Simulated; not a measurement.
# Inputs raised by 2 %, one at a time

Model: MOS capacitor with interface traps: C-V stretch-out, conductance peak and subthreshold swing. Computed by a small Python program. Command: `OMP_NUM_THREADS=1 python calculate.py 3020974 3020975 out.jsonl mostraps sens`. One thread of a shared host (Intel(R) Xeon(R) Processor @ 2.30GHz), about 0.02 s of CPU time with the checks.

Energies at the interface are counted from the valence band. psi > 0 means bending towards depletion, so the surface potential is -psi. Boltzmann statistics, full ionisation, no quantum confinement. Traps are neutral when filled up to E_n, with a sharp (zero-temperature) occupation.

Inputs (values chosen for the exercise, modelled on GaN, with an insulator like Al2O3):
```
quantity                              value         unit
gap E_g                                3.47           eV
electron mass m_e                       0.2          m_0
valleys M_c                               1            -
hole mass m_h                          1.42          m_0
dielectric constant eps_s               9.7            -
doping N                            2.7e+15        cm^-3
insulator constant eps_ox              8.75            -
insulator thickness t_ox                 45           nm
work-function difference phi_ms       -0.34            V
fixed charge N_f                    9.9e+10        cm^-2
trap density D_0                    8.4e+11  cm^-2 eV^-1
neutrality level E_n                   2.05           eV
capture cross-section sigma           1e-15         cm^2
band bending towards depletion psi     0.82            V
temperature T                           350            K
peak density D_1                    1.5e+13  cm^-2 eV^-1
peak width w                           0.13           eV
peak position E_p                       1.5           eV
```

Substrate: n-type. Trap spectrum: flat plus a Gaussian peak.

Constants: m_0 = 9.1093837015e-31 kg; k_B = 1.380649e-23 J/K; h = 6.62607015e-34 J s; k_B = 8.617333262e-05 eV/K; eps_0 = 8.8541878128e-12 F/m; e = 1.602176634e-19 C.

Method:
- N_c = 2 M_c (2 pi m_e k_B T/h^2)^(3/2) and N_v = 2 (2 pi m_h k_B T/h^2)^(3/2), masses in units of m_0.
- n_i = sqrt(N_c N_v) exp(-E_g/2 k_B T); E_F = E_g - k_B T ln(N_c/N); phi_B = (k_B T/e) ln(N/n_i); L_D = sqrt(eps_s eps_0 k_B T/(e^2 N)); C_ox = eps_ox eps_0/t_ox.
- With u = psi/k_B T and r = (n_i/N)^2: F = sqrt(exp(-u) + u - 1 + r (exp(u) - u - 1)); Q_s = +sign(u) sqrt(2) eps_s eps_0 (k_B T/e) F/L_D; C_s = (eps_s eps_0/(sqrt(2) L_D)) |1 - exp(-u) + r (exp(u) - 1)|/F; at high frequency, below strong inversion, the terms in r are dropped.
- D(E) = D_0 + D_1 exp(-(E - E_p)^2/2 w^2).
- E_F at the interface is E_s = E_F - psi; Q_it = -e int from E_n to E_s of D(E) dE; C_it = e D(E_s) (per volt); V_G = phi_ms - psi - (Q_s + Q_it + e N_f)/C_ox.
- C_LF = [1/C_ox + 1/(C_s + C_it)]^-1; C_HF = [1/C_ox + 1/C_s(HF)]^-1; high-low estimate D = [(1/C_LF - 1/C_ox)^-1 - (1/C_HF - 1/C_ox)^-1]/e; stretch-out |dV_G/d psi| = 1 + (C_s + C_it)/C_ox; swing factor at this bending (the subthreshold swing when psi lies between phi_B and 2 phi_B) S = ln(10) (k_B T/e)(1 + (C_s(HF) + C_it)/C_ox).
- v = sqrt(3 k_B T/m) with the majority mass; surface density n_s = N exp(-psi/k_B T); tau = 1/(sigma v n_s); for a continuum of levels G_p/omega = C_it ln(1 + omega^2 tau^2)/(2 omega tau), which peaks at omega tau = 1.98, the frequency 1.98/(2 pi tau); potential fluctuations are left out.

Runs:
```
input moved                            from          to  swing factor S (mV/decade)  C_LF (microF/cm^2)  stretch-out  peak of G_p/omega (microF/cm^2)
base run                                  -           -                      129.92            0.080137       1.8708                         0.054152
peak density D_1 (cm^-2 eV^-1)      1.5e+13    1.53e+13                      129.92            0.080137       1.8708                         0.054152
insulator thickness t_ox (nm)            45        45.9                      131.13            0.079398       1.8882                         0.054152
insulator constant eps_ox              8.75       8.925                      128.74            0.080875       1.8537                         0.054152
fixed charge N_f (cm^-2)            9.9e+10  1.0098e+11                      129.92            0.080137       1.8708                         0.054152
temperature T (K)                       350         357                      132.52            0.080138       1.8708                         0.054152
capture cross-section sigma (cm^2)    1e-15    1.02e-15                      129.92            0.080137       1.8708                         0.054152
dielectric constant eps_s               9.7       9.894                      129.98            0.080180       1.8717                         0.054152
```

Exponents ln(y'/y) / ln(x'/x):
```
input                        swing factor S    C_LF  stretch-out  peak of G_p/omega
peak density D_1                      0.000   0.000        0.000                  0
insulator thickness t_ox              0.468  -0.468        0.468                  0
insulator constant eps_ox            -0.463   0.463       -0.463                  0
fixed charge N_f                      0.000   0.000        0.000                  0
temperature T                         1.001   0.001        0.001                  0
capture cross-section sigma           0.000   0.000        0.000                  0
dielectric constant eps_s             0.024   0.027        0.024                  0
```

To which inputs is each result most sensitive?

Among the inputs moved here: swing factor S answers most in size to temperature T (exponent +1.001), next to insulator thickness t_ox (+0.468); its exponent is below 0.0005 for peak density D_1, fixed charge N_f, capture cross-section sigma. Its exponent +1.001 in temperature T: the thermal factor k_B T ln 10. C_LF answers most in size to insulator thickness t_ox (exponent -0.468), and about equally to insulator constant eps_ox (+0.463); its exponent is below 0.0005 for peak density D_1, fixed charge N_f, capture cross-section sigma. Stretch-out answers most in size to insulator thickness t_ox (exponent +0.468), and about equally to insulator constant eps_ox (-0.463); its exponent is below 0.0005 for peak density D_1, fixed charge N_f, capture cross-section sigma. Peak of G_p/omega hardly depends on these (all exponents below 0.005).

Caution (all rows): traps deeper than about 24 k_B T and minority carriers reach equilibrium slowly or not at all, so the charges here are limits for very slow sweeps.

Extremes, crossings and ranges named in words are read from the listed rows.
